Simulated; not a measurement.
Image-sensor pixel with a pinned photodiode, signal and noise: effect of the absorption coefficient.

A buried n layer between a heavily doped p+ surface layer and a p layer is emptied into a floating diffusion, read through a source follower with correlated double sampling (reset noise cancelled). One-dimensional abrupt junctions; no blooming, lag or crosstalk.

With k = 1 + Nn/Np, the two depletion regions meet at depth x = a sqrt(k)/(1 + sqrt(k)) from the p+ side; pinning voltage Vp = q Nn x^2/(2 eps0 eps_r) - Vb. Electrons in the diode at zero bias: Nn A [a - x0 (1 + 1/sqrt(k))], x0 = sqrt(2 eps0 eps_r Vb/(q Nn)). Floating-diffusion limit Cf dV/q; full well FW is the smaller of the two; conversion gain CG = q As/Cf; read noise in electrons vn/CG. QE = (1 - Rf)[exp(-al x1) - exp(-al x2)]. ni = sqrt(Nc Nv) exp(-Eg/(2 Vt)), Eg in volts; dark rates ni Wd A/tg (generation) and Jd ni^2 A (diffusion). Signal S = QE Ph; variance = S + dark rate x ti + (vn/CG)^2 + (pr S)^2; SNR = 20 log10(S/noise); dynamic range 20 log10(FW/noise at S = 0).

Parameters, values chosen for the exercise; material values close to those of silicon: temperature T = 300 K; band gap Eg = 1.13 eV; relative permittivity of the semiconductor eps_r = 11.5; conduction-band density of states at T Nc = 2.86e19 cm^-3; valence-band density of states at T Nv = 2.69e19 cm^-3; photodiode area A = 2.9 um^2; doping of the buried n layer Nn = 4.5e16 cm^-3; thickness of that layer a = 450 nm; doping of the p layer below Np = 1.8e16 cm^-3; built-in voltage Vb = 0.8 V; floating-diffusion capacitance Cf = 0.59 fF; usable swing of the floating diffusion dV = 0.8 V; source-follower gain As = 0.89; read noise at the output vn = 240 uV; optical loss before the silicon Rf = 0.1; dead layer x1 = 0.11 um; depth of collection x2 = 2.5 um; generation lifetime tg = 0.0045 s; depleted depth Wd = 0.7 um; diffusion dark flux per ni^2 Jd = 8.1e6 x 1e-20 cm^4/s; gain non-uniformity pr = 1 %; exposure ti = 1 ms; photons on the photodiode per exposure Ph = 1900.

Constants: q = 1.602176634e-19 C, kB = 1.380649e-23 J/K, Vt = kB T/q, eps0 = 8.8541878128e-14 F/cm where lengths are in cm. Results are converted to the units shown.

The same in every row: Vp (V) = 2.245; FW (electrons) = 2946; read noise (electrons) = 0.9930; dark rate (electrons/s) = 4.222; dynamic range (dB) = 69.43.

Result of one run:
```
al (1/um),QE,SNR (dB)
0.027,0.05608,20.19
```

What becomes of these results when the absorption coefficient (light near 940 nm) al is changed from 0.027 to 1.5 1/um, all else the same?

Result of the changed run:
```
al (1/um),QE,SNR (dB)
1.5,0.7419,30.92
```

The whole series:
```
al (1/um),QE,SNR (dB)
0.01,0.02123,15.93
0.027,0.05608,20.19
0.074,0.1447,24.26
0.2,0.3345,27.76
0.55,0.6196,30.22
1.5,0.7419,30.92
4.1,0.5733,29.92
11,0.2684,26.85
30,0.03319,17.90
```

As al goes from 0.01 to 30 1/um, the SNR goes from 15.9 through a maximum of 30.9 (at al = 1.5 1/um among the rows listed) to 17.9 dB and the dynamic range stays at 69.4 dB. QE goes from 0.0212 through a maximum of 0.742 (at al = 1.5 1/um among the rows listed) to 0.0332: weakly absorbed light passes through, strongly absorbed light dies in the dead layer. In every row Vp passes 2 V, too high to empty the diode fully into a floating diffusion at usual supplies.

A small program, about 0.01 s, one thread, Intel Xeon 2.30GHz (shared host): `OMP_NUM_THREADS=1 python calculate.py 2630032 2630033 out.jsonl`
